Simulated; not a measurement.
# Interface traps by the conductance method, a continuum of levels: two studies

MOS capacitor on an n-type substrate; psi is the band bending, negative in depletion; only majority carriers are counted. The traps exchange electrons with the conduction band; their admittance lies in parallel with Cd, and that pair in series with Cox and Rs. w = 2 pi f.

Parameters, values chosen for the exercise; band and dielectric values close to those of silicon: temperature T = 350 K; relative permittivity eps_r = 11.8; donor density Nd = 4.6e16 cm^-3; equivalent oxide thickness EOT = 3.7 nm; band bending psi ps = -0.095 V; capture cross-section for electrons sn = 1.5e-17 cm^2; thermal velocity vth = 2.5e7 cm/s; interface trap density Dit = 1.2e12 cm^-2 eV^-1; series resistance times area Rs = 0.0055 ohm cm^2.

Constants: q = 1.602176634e-19 C, kB = 1.380649e-23 J/K, Vt = kB T/q, eps0 = 8.8541878128e-14 F/cm where lengths are in cm. Results are converted to the units shown.

Each table varies one quantity; the others keep the values above.

## Admittance against frequency

Cox = 3.9 eps0/EOT, LD = sqrt(eps0 eps_r Vt/(q Nd)), u = psi/Vt, Cd = (eps0 eps_r/(sqrt(2) LD)) |exp(u) - 1|/sqrt(exp(u) - u - 1); ns = Nd exp(u); tau = 1/(sn vth ns), Cit = q Dit (Dit per eV). With x = w tau: Gp/w = Cit ln(1 + x^2)/(2 x), Cp = Cd + Cit arctan(x)/x. Z = Rs + 1/(i w Cox) + 1/(Gp + i w Cp); the bridge reads 1/Z = Gm + i w Cm. Ignoring Rs: Gp/w = w Cox^2 Gm/[Gm^2 + w^2 (Cox - Cm)^2].

Admittance against frequency:
```
f (Hz),x,Gp/w (nF/cm^2),Cp (nF/cm^2),Cm (nF/cm^2),Gm/w (nF/cm^2),extracted Gp/w (nF/cm^2)
3900,0.033143,3.1843,423.13,291.14,1.5189,3.2085
8400,0.071385,6.8449,422.88,291.03,3.2662,6.8968
18000,0.15297,14.536,421.72,290.54,6.9473,14.646
39000,0.33143,30.229,416.59,288.34,14.554,30.462
84000,0.71385,55.460,397.92,280.06,27.438,55.910
1.8e5,1.5297,75.786,355.60,259.69,40.009,76.536
3.9e5,3.3143,72.037,305.06,232.03,41.482,73.218
8.4e5,7.1385,53.198,269.50,210.13,33.220,55.215
1.8e6,15.297,34.310,249.86,197.16,23.724,38.094
3.9e6,33.143,20.311,239.88,190.27,17.719,27.939
8.4e6,71.385,11.495,235.14,186.54,17.470,27.274
```

Read the table: what changes, and by how much?

Gp/w goes from 3.18 through a maximum of 75.8 (at f = 1.8e5 Hz among the rows listed) to 11.5 nF/cm^2; the exact peak is 77.4 nF/cm^2 at 2.33e5 Hz. Cp falls from 423 towards Cd = 231 nF/cm^2 as the traps cease to follow. Among the rows the measured Gm/w is largest at 3.9e5 Hz. In the last row the extracted value is 2.37 times the true one: the loss in Rs grows with frequency and passes for traps.

## Sensitivity to the trap density

Same model as above.

At the peak frequency, f = 2.3302e5 Hz.

Sensitivity to the trap density:
```
Dit (cm^-2 eV^-1),Cit/Cox,Gp/w (nF/cm^2),Cm (nF/cm^2),Gm/w (nF/cm^2)
3.3e10,0.0056652,2.1274,187.02,1.6418
8.7e10,0.014935,5.6086,190.09,3.8474
2.3e11,0.039484,14.827,198.18,9.5152
6e11,0.10300,38.680,218.67,23.077
1.6e12,0.27467,103.15,270.77,52.834
4.1e12,0.70385,264.31,379.96,96.567
1.1e13,1.8884,709.14,566.25,123.38
2.9e13,4.9785,1869.5,746.18,97.060
```

What does the table show?

Gp/w is proportional to Dit, while the reading Gm/w goes from 1.64 through a maximum of 123 (at Dit = 1.1e13 among the rows listed) to 97.1 nF/cm^2, as Dit^(0.88) between the first two rows and Dit^(-0.25) between the last two. Once Cit exceeds Cox the oxide limits the signal, and the extraction rests on the small difference Cox - Cm.

A small program, about 0.01 s, one thread, Intel Xeon 2.30GHz (shared host): `OMP_NUM_THREADS=1 python calculate.py 2030005 2030006 out.jsonl`

The run behind this took under 0.01 s on one thread of Intel Xeon at 2.3 GHz. The machine was shared, so the time is rough.
